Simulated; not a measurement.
Heavy doping: band filling, gap narrowing, band tails and the effective intrinsic density: one step, computed by a small program.

An n-type crystal above its Mott density, with all dopants ionised: n = N_D - N_A, ionised centres N_I = N_D + N_A. Valleys are taken as spherical with mass m_e.

Problem. Scales. n = N_D (1 - ratio); Ry* = Ry m_e/eps^2, a* = a_0 eps/m_e; r_s = (3/(4 pi n))^(1/3)/a*; k_F = (3 pi^2 n/M_c)^(1/3); Mott density (0.26/a*)^3.

Inputs (values chosen for the exercise, modelled on ZnO):
```
quantity,value,unit
electron mass m_e,0.259,m_0
valleys M_c,1,-
dielectric constant eps,8.22,-
donor density N_D,3.4e+19,cm^-3
compensation ratio N_A/N_D,0,-
```

Conduction band: non-parabolic (Kane).

Constants: a_0 = 0.529177210903 angstrom; Ry = 13.605693123 eV.

Give: n; Ry*; a*; r_s; k_F; Mott density.

Solution.

n = 3.40e+19 cm^-3

Ry* = 52.15 meV

a* = 16.79 angstrom

r_s = 1.140

k_F = 0.1002 1/angstrom

Mott density = 3.710e+18 cm^-3

The run behind this took 0.03 s of wall time on one thread of Intel Xeon at 2.3 GHz. The host was shared, so the time is rough.
